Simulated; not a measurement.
From one set of inputs to another, one input at a time: interdiffusion of a quantum well during annealing: blurred potential and shift of the confined levels. Computed by a small Python program. Command: `OMP_NUM_THREADS=1 python calculate.py 3010404 3010405 out.jsonl qwi ladder`. One thread of a shared host (Intel(R) Xeon(R) Processor @ 2.30GHz), about 0.08 s of CPU time with the checks.

A square well of width w is blurred by Fick diffusion with a constant coefficient; band offsets are linear in composition, masses are uniform, and strain and excitons are ignored.

The inputs printed are set A. Set A is modelled on InGaAs in GaAs; the values taken over come from a set modelled on InGaAs in InP. Inputs not listed in the table keep their values of set A, so the rows need not describe a real material.

Inputs (values chosen for the exercise, modelled on InGaAs in GaAs): well width w = 11 nm; electron mass m_e = 0.0573 m_0; hole mass m_h = 0.355 m_0; conduction offset V_c = 0.13 eV; valence offset V_v = 0.085 eV; prefactor D0 = 0.32 cm^2/s; activation energy E = 3.32 eV; anneal temperature T = 820 C; anneal time t = 1400 s.

Constants: k_B = 8.617333262e-05 eV/K; hbar^2/(2 m_0) = 3.80998212 eV angstrom^2.

Method:
- D = D0 exp(-E/(k_B T)); L = sqrt(D t); share of well material at the centre erf(w/(4L)); 1 nm = 1e-7 cm.
- Temperatures in kelvin are T(C) + 273.15.
- With L = sqrt(D t) and the share at the centre erf(w/(4L)). After the anneal: V(z) = V {1 - (1/2)[erf((w/2 - z)/(2L)) + erf((w/2 + z)/(2L))]}, energies counted from the original well bottom. Finite differences on 3000 points over |z| < w/2 + 6L + 25 nm; shifts are taken against the same grid with cell-averaged square steps.
- Rise of the bottom = V (1 - share at the centre). Overlap = |<electron|hole>|^2.

Each row keeps all changes above it:
```
input moved                                               from        to  blue shift of the transition (meV)  shift of the electron level (meV)  share at the centre
set A                                                        -         -                              80.933                             45.634                0.592
anneal temperature T (C)                                   820       660                               0.407                              0.260                1.000
valence offset V_v (eV)                                  0.085      0.28                               0.586                              0.260                1.000
well width w (nm)                                           11       5.4                               2.645                              0.660                1.000
prefactor D0 (cm^2/s) and activation energy E (eV)  0.32, 3.32  16, 3.37                              60.296                             12.235                0.892
hole mass m_h (m_0)                                      0.355     0.411                              60.164                             12.235                0.892
anneal time t (s)                                         1400       410                              18.693                              4.500                0.997
electron mass m_e (m_0)                                 0.0573    0.0441                              17.980                              3.787                0.997
```

Where does the difference come from?

Blue shift of the transition goes from 80.9 to 18.0, a factor 0.222 in all. The largest single move comes from anneal temperature T (a factor 0.00503), and prefactor D0 with activation energy E works against it (a factor 22.8). Shift of the electron level goes from 45.6 to 3.79, a factor 0.0830 in all. The largest single move comes from anneal temperature T (a factor 0.00570), and prefactor D0 with activation energy E works against it (a factor 18.5). Share at the centre goes from 0.592 to 0.997, a factor 1.69 in all. The largest single move comes from anneal temperature T (a factor 1.69), and prefactor D0 with activation energy E works against it (a factor 0.892). The single moves hold for this order of the switches; the total does not depend on the order.

Extremes, crossings and ranges named in words are read from the listed rows.
